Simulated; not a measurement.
Inside a calculation. Model: gas equilibrium in the Si-H-Cl system over solid silicon: deposition, etching and selectivity. Computed by a small Python program that keeps every step. Command: `OMP_NUM_THREADS=1 python calculate.py 3030885 3030886 out.jsonl sicl walk`. One thread of a shared host (Intel(R) Xeon(R) Processor @ 2.30GHz), about 0.2 s of CPU time with the checks. Intermediate numbers are printed to about 6 digits and carried at full precision; extremes and crossings named in words are read from the listed rows.

Ideal gas over pure silicon; species H2, HCl, SiCl4, SiHCl3, SiH2Cl2, SiCl2; Cl2 and SiH4 are negligible. Pressures in bar.

Inputs (values chosen for the exercise, modelled on the Si-H-Cl system): temperature T = 1400 K; pressure p = 0.03 bar; source per H2 in the feed y_s = 0.0011; HCl per H2 in the feed y_h = 0.0081; start: log10 p(HCl)/bar = -3; largest number of steps = 60.

Silicon source: SiCl4.

dH of formation from Si, H2, Cl2 (kJ/mol): HCl -94.55, SiCl4 -658.9, SiHCl3 -500.5, SiH2Cl2 -323.1, SiCl2 -171

dS of formation (J/(mol K)): HCl 6.12, SiCl4 -128, SiHCl3 -106, SiH2Cl2 -92.4, SiCl2 35.5

Constants: R = 8.314462618 J/(mol K).

## Equilibrium constants

K_i = exp[-(dH_i - T dS_i)/(R T)]. Eliminating Cl2 with HCl, a species SiH_a Cl_c has p = K_i K_HCl^(-c) p(HCl)^c p(H2)^((a - c)/2) =: Q_i p(HCl)^c p(H2)^((a - c)/2).

log10 K_i: HCl 3.8473, SiCl4 17.8975, SiHCl3 13.1368, SiH2Cl2 7.2284, SiCl2 8.2343

log10 Q_i: SiCl4 2.50826, SiHCl3 1.59484, SiH2Cl2 -0.46622, SiCl2 0.53965

## Ratios in the feed

Per H2: Cl = 4 y_s + y_h, H = 2 + y_h, Si = y_s. Cl/H is conserved; Si/Cl is not.

Cl/H = 0.00622479

Si/Cl in the feed = 0.088

## Solving for the gas

Two unknowns: for a trial p(HCl), p(H2) follows from the sum of pressures = p; the residual is r = log10[(sum c p)/(2 p(H2) + sum a p)] - log10(Cl/H), the sums running over all species with c chlorine and a hydrogen atoms, HCl included. Newton steps in log10 p(HCl) with a backward difference of 1e-6; where no p(H2) fits (a dash) the trial is lowered by 0.5 and later steps stay below it, by halving; the larger root for p(H2) is taken; stop at |r| < 1e-10.

Iteration:
```
step  log10 p(HCl)  p(H2) (bar)   residual r
1         -3.00000    0.0288779  5.32418e-01
2         -3.43026    0.0296124  3.69332e-02
3         -3.46415    0.0296427  1.13355e-04
4         -3.46425    0.0296428  1.01763e-09
5         -3.46425    0.0296428            0
```

partial pressures (bar): H2 0.0296428, HCl 3.43358e-04, SiCl4 5.09809e-09, SiHCl3 5.37234e-08, SiH2Cl2 4.02968e-08, SiCl2 1.37792e-05

converged (1 yes, 0 no) = 1

The main silicon carrier is SiCl2, with 99 % of the gaseous silicon.

## Deposition or etching

(Si/Cl) in equilibrium = sum of silicon species/(sum c p). Yield = 1 - (Si/Cl)eq/(Si/Cl)feed: positive for deposition, negative for etching. The feed is at the boundary when y_s/(Cl per H2) equals the equilibrium ratio.

Si/Cl in equilibrium = 0.0373898

equilibrium yield = 0.575116

share of chlorine as HCl = 0.925048

Up to 58 % of the silicon fed can deposit.

## Temperature

The formulas are those given above.

Shares of the gaseous silicon, Si/Cl and yield (1 - (Si/Cl)eq/(Si/Cl)feed):
```
T (K)     SiCl4    SiHCl3    SiH2Cl2     SiCl2     Si/Cl     yield
900    0.365243  0.599687  0.0283006  0.006770  0.215364  -1.44732
1000   0.319249  0.572901  0.0380915  0.069758  0.122576  -0.39291
1100   0.150915  0.380838  0.0438298  0.424418  0.050104   0.43064
1200   0.023036  0.096990  0.0221440  0.857831  0.033609   0.61808
1300   0.002621  0.018002  0.0077634  0.971613  0.034308   0.61013
1400   0.000367  0.003871  0.0029036  0.992858  0.037390   0.57512
1500   0.000066  0.001006  0.0012211  0.997707  0.040694   0.53757
1600   0.000015  0.000308  0.0005706  0.999107  0.043881   0.50135
```

Si/Cl in equilibrium is least among these rows at 1200 K (0.0336), where the yield peaks at 0.618. On the cool side the chlorosilanes are stable and hold silicon; on the hot side SiCl2, favoured by entropy, takes it back (0.7 % of the gaseous silicon at 900 K, 99.9 % at 1600 K).

## Source concentration

No added HCl in this table; deposit per H2 = y_s x yield.

At T and p:
```
y_s     Cl/H     Si/Cl      yield  deposit per H2
0.001  0.002  0.013217   0.947131        0.000947
0.003  0.006  0.036212   0.855153        0.002565
0.01    0.02  0.094045   0.623821        0.006238
0.03    0.06  0.179588   0.281648        0.008449
0.06    0.12  0.237855   0.048580        0.002915
0.1      0.2  0.275610  -0.102440       -0.010244
0.2      0.4  0.314197  -0.256789       -0.051358
0.35     0.7  0.334202  -0.336808       -0.117883
```

The yield falls from 0.947 to -0.337 as the chlorine content rises, because the chlorides go as higher powers of p(HCl). The deposit per H2 peaks at y_s = 0.03 and turns to etching in the last rows.

Checks made by the program: sum of pressures and Cl/H (relative difference below 1e-10).
